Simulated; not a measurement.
Schottky barrier with interface states (Cowley-Sze model), image lowering and contact resistance. Inputs raised by 5 %, one at a time. Computed by a small Python program. Command: `OMP_NUM_THREADS=1 python calculate.py 3031019 3031020 out.jsonl pinning sens`. One thread of a shared host (Intel(R) Xeon(R) Processor @ 2.30GHz), about 0.03 s of CPU time with the checks.

An n-type semiconductor under a metal. The barrier lies between the Schottky-Mott limit phi_M - chi and the Bardeen limit E_g - E_n, E_n being the neutrality level of the interface states; the space-charge term of the full Cowley-Sze expression is left out.

Inputs (values chosen for the exercise, with gap, mass and screening modelled on beta-Ga2O3):
```
quantity                                       value         unit
gap E_g                                         4.77           eV
electron affinity chi                            3.8           eV
metal work function phi_M                       5.29           eV
neutrality level E_n above the valence band     2.24           eV
interface-state density D                    1.3e+13  cm^-2 eV^-1
dipole layer thickness delta                    0.56           nm
dipole layer constant eps_i                        4            -
dielectric constant eps_s                       9.92            -
electron mass m_e                              0.284          m_0
valleys M_c                                        1            -
donor density N                              8.5e+15        cm^-3
temperature T                                    300            K
reverse bias V_r                                0.93            V
```

Pinning factor from: interface states.

Constants: e = 1.602176634e-19 C; eps_0 = 8.8541878128e-12 F/m; k_B = 8.617333262e-05 eV/K; m_0 = 9.1093837015e-31 kg; k_B = 1.380649e-23 J/K; h = 6.62607015e-34 J s; hbar = 1.054571817e-34 J s.

Method:
- S = 1/(1 + e^2 D delta/(eps_i eps_0)); for D per eV, e^2 D is the number e x D in SI units, with 1 cm^-2 = 1e4 m^-2.
- phi_B = S (phi_M - chi) + (1 - S)(E_g - E_n); the hole barrier is E_g - phi_B.
- N_c = 2 M_c (2 pi m_e k_B T/h^2)^(3/2); xi = E_c - E_F solves N = N_c F_1/2(-xi/k_B T) (bisection; full ionisation).
- F_1/2(eta) = (2/sqrt(pi)) int_0^infinity sqrt(x)/(1 + exp(x - eta)) dx, by the trapezoid rule in t = sqrt(x) with step 0.02 up to t = 12 (for eta < -12 by exp(eta) - exp(2 eta)/2^(3/2)).
- V_bi = phi_B - xi; W = sqrt(2 eps_s eps_0 (V_bi + V_r - k_B T/e)/(e N)); field at the metal E_m = e N W/(eps_s eps_0); image lowering sqrt(e E_m/(4 pi eps_s eps_0)).
- A* = 4 pi e m_e M_c k_B^2/h^3 (a simple valley count); J_s = A* T^2 exp(-phi/k_B T).
- J_0 uses phi_B; the reverse current uses phi_B less the image lowering, times 1 - exp(-V_r/k_B T).
- E_00 = (e hbar/2) sqrt(N/(m_e eps_s eps_0)), E_0 = E_00 coth(E_00/k_B T); scaling form of the contact resistivity rho_c = (k_B/(e A* T)) exp(phi_B/E_0), which is the thermionic result when E_00 << k_B T and keeps only the leading exponential of tunnelling when E_00 >> k_B T; image lowering is left out of it.

Runs:
```
input moved                                          from         to  barrier phi_B (eV)  J_0 (A/cm^2)  contact resistivity rho_c (ohm cm^2)  depletion width W (nm)
base run                                                -          -              1.7477    1.3431e-23                            1.8585e+21                  567.20
electron affinity chi (eV)                            3.8       3.99              1.6047    3.3823e-21                            7.4013e+18                  550.71
neutrality level E_n above the valence band (eV)     2.24      2.352              1.7199    3.9286e-23                            6.3573e+20                  564.03
interface-state density D (cm^-2 eV^-1)           1.3e+13  1.365e+13              1.7572    9.2747e-24                            2.6909e+21                  568.29
dipole layer thickness delta (nm)                    0.56      0.588              1.7572    9.2747e-24                            2.6909e+21                  568.29
temperature T (K)                                     300        315              1.7477    3.7030e-22                            7.1119e+19                  565.93
reverse bias V_r (V)                                 0.93     0.9765              1.7477    1.3431e-23                            1.8585e+21                  572.46
electron mass m_e (m_0)                             0.284     0.2982              1.7477    1.4103e-23                            1.7730e+21                  566.98
```

Exponents ln(y'/y) / ln(x'/x):
```
input                                        barrier phi_B      J_0  contact resistivity rho_c  depletion width W
electron affinity chi                               -1.749  113.317                   -113.258             -0.605
neutrality level E_n above the valence band         -0.328   21.998                    -21.987             -0.115
interface-state density D                            0.112   -7.589                      7.585              0.039
dipole layer thickness delta                         0.112   -7.589                      7.585              0.039
temperature T                                        0.000   67.980                    -66.882             -0.046
reverse bias V_r                                     0.000    0.000                      0.000              0.189
electron mass m_e                                    0.000    1.000                     -0.966             -0.008
```

Which inputs matter most for each result?

Among the inputs moved here: barrier phi_B answers most in size to electron affinity chi (exponent -1.749), next to neutrality level E_n above the valence band (-0.328); its exponent is below 0.0005 for temperature T, reverse bias V_r, electron mass m_e. J_0 answers most in size to electron affinity chi (exponent +113.317), next to temperature T (+67.980); its exponent is below 0.0005 for reverse bias V_r. Contact resistivity rho_c answers most in size to electron affinity chi (exponent -113.258), next to temperature T (-66.882); its exponent is below 0.0005 for reverse bias V_r. Depletion width W answers most in size to electron affinity chi (exponent -0.605), next to reverse bias V_r (+0.189).

Caution (all rows): so small an emission current is nominal: generation, tunnelling and edge leakage set the real one.
